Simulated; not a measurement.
# From one set of inputs to another, one input at a time

Model: electron mobility of a polar semiconductor by Rode's iterative solution of the Boltzmann equation. Computed by a small Python program. Command: `OMP_NUM_THREADS=1 python calculate.py 3029270 3029271 out.jsonl rode ladder`. One thread of a shared host (Intel(R) Xeon(R) Processor @ 2.30GHz), about 0.03 s of CPU time with the checks.

The distribution is f(E) + e F l(E) (-df/dE) cos(theta) for a weak field F, theta counted from the force; l(E) is a mean free path. Elastic processes enter by their momentum rate, polar optical phonons by out- and in-scattering terms. One valley only: where upper valleys lie close, measured mobilities are lower. The density n is prescribed, even where a narrow-gap material would have more intrinsic carriers.

The inputs printed are set A. Set A is modelled on CdTe; the values taken over come from a set modelled on GaAs. Inputs not listed in the table keep their values of set A, so the rows need not describe a real material.

Inputs (values chosen for the exercise, modelled on CdTe): effective mass m = 0.0937 m_0; static permittivity eps_s = 10.2; high-frequency permittivity eps_inf = 7.1; density rho = 5850 kg/m^3; sound velocity v_l = 3380 m/s; acoustic deformation potential D_A = 6.2 eV; optical phonon energy hbar w = 20.8 meV; piezoelectric coupling K = 0.011; electron density n = 2.8e+16 1/cm^3; compensation ratio C = 0; temperature T = 250 K; grid points per phonon energy s = 8; iteration cap = 200.

Band: parabolic. Elastic processes: acoustic, piezoelectric, impurity.

Constants: k_B = 8.617333262e-05 eV/K; m_0 = 9.1093837015e-31 kg; e = 1.602176634e-19 C; hbar = 1.054571817e-34 J s; eps_0 = 8.8541878128e-12 F/m; k_B = 1.380649e-23 J/K; hbar = 6.582119569e-16 eV s.

Method:
- Parabolic band: E = hbar^2 k^2/(2 m), speed v = hbar k/m, states per spin, volume and energy g(E) = m k/(2 pi^2 hbar^2). Masses are multiplied by m_0 and all formulas are in SI units.
- The reduced Fermi level eta = E_F/(k_B T) solves n = 2 Z int g f dE with f = 1/(1 + exp(x - eta)) (Z = 1 unless valleys are given); screening length L_s = sqrt(eps_s eps_0 k_B T/(e^2 dn/deta)), dn/deta = 2 Z int g f (1 - f) dE.
- Integrals over x = E/(k_B T) use 160 Gauss-Legendre points in u = sqrt(x) from 0 to sqrt(max(eta, 0) + 32).
- N_I = n (1 + C)/(1 - C).
- Phonon occupation N_q = 1/(exp(hbar w/(k_B T)) - 1).
- Acoustic deformation potential (elastic, equipartition, absorption and emission together): 1/tau = 2 pi k_B T D_A^2 g(E)/(hbar rho v_l^2).
- Piezoelectric (elastic, unscreened, momentum relaxation): 1/tau = e^2 K^2 k_B T m (1 + 2 alpha E)/(2 pi eps_s eps_0 hbar^3 k), with alpha = 0 for a parabolic band.
- Singly charged impurities, momentum relaxation: 1/tau = N_I e^4 m (1 + 2 alpha E) Phi/(8 pi (eps_s eps_0)^2 hbar^3 k^3), with alpha = 0 for a parabolic band.
- Brooks-Herring: Phi = ln(1 + b) - b/(1 + b), b = 4 k^2 L_s^2.
- Polar optical, unscreened: W = e^2 w (1/eps_inf - 1/eps_s) m (1 + 2 alpha E') ln|(k + k')/(k - k')| / (4 pi eps_0 hbar^2 k), times N_q for absorption (E' = E + hbar w) and N_q + 1 for emission (E' = E - hbar w > 0), with alpha = 0 for a parabolic band; mean cosine of the angle <cos> = (k^2 + k'^2)/(2 k k') - 1/ln|(k + k')/(k - k')|.
- Energy grid E_j = (j + 1/2) hbar w/s, j = 0, 1, ..., up to (max(eta, 0) + 18) k_B T, so that E_j +/- hbar w are grid points; l = 0 beyond the grid; integrals are sums times the spacing.
- With f' = f(E'): out-scattering S_o = sum over absorption and emission of W (1 - f')/(1 - f); nu = sum of elastic rates; the in-scattering weights are c+ = W_abs <cos> (1 - f')/(1 - f) for E' = E + hbar w and c- likewise for emission.
- Iteration: l_new(E) = [v(E) + c+ l(E + hbar w) + c- l(E - hbar w)]/(nu + S_o), from l = 0.
- mu = e sum g v l f (1 - f) / (3 k_B T sum g f) over the grid; stop when mu changes by less than 1e-8 of itself.
- Self-energy RTA: l = v/(nu + S_o), the first iteration. Momentum RTA: l = v/(nu + S_o - c+ v(E + hbar w)/v - c- v(E - hbar w)/v), listed only where the denominator is positive on the whole grid. The polar-only value solves the same system with nu = 0; the elastic value takes l = v/nu.

Each row keeps all changes above it:
```
input moved                                 from      to  mobility mu (cm^2/(V s))  polar-phonon mobility (cm^2/(V s))  elastic mobility (cm^2/(V s))
set A                                          -       -                    1338.1                              1562.3                          15424
sound velocity v_l (m/s)                    3380    5210                    1362.0                              1562.3                          21344
static permittivity eps_s                   10.2    12.9                     982.1                              1056.1                          28105
high-frequency permittivity eps_inf          7.1    10.9                    3663.4                              4701.8                          28105
piezoelectric coupling K                   0.011   0.055                    3603.6                              4701.8                          25200
effective mass m (m_0)                    0.0937  0.0688                    5593.7                              7464.3                          38062
electron density n (1/cm^3)              2.8e+16   3e+16                    5549.4                              7462.8                          36797
acoustic deformation potential D_A (eV)      6.2     7.6                    5477.6                              7462.8                          32859
```

Where does the difference come from?

Mobility mu goes from 1340 to 5480, a factor 4.09 in all. The largest single move comes from high-frequency permittivity eps_inf (a factor 3.73), and static permittivity eps_s works against it (a factor 0.721). Polar-phonon mobility goes from 1560 to 7460, a factor 4.78 in all. The largest single move comes from high-frequency permittivity eps_inf (a factor 4.45), and static permittivity eps_s works against it (a factor 0.676). Elastic mobility goes from 15400 to 32900, a factor 2.13 in all. The largest single move comes from effective mass m (a factor 1.51), and acoustic deformation potential D_A works against it (a factor 0.893). The single moves hold for this order of the switches; the total does not depend on the order.

Extremes, crossings and ranges named in words are read from the listed rows.
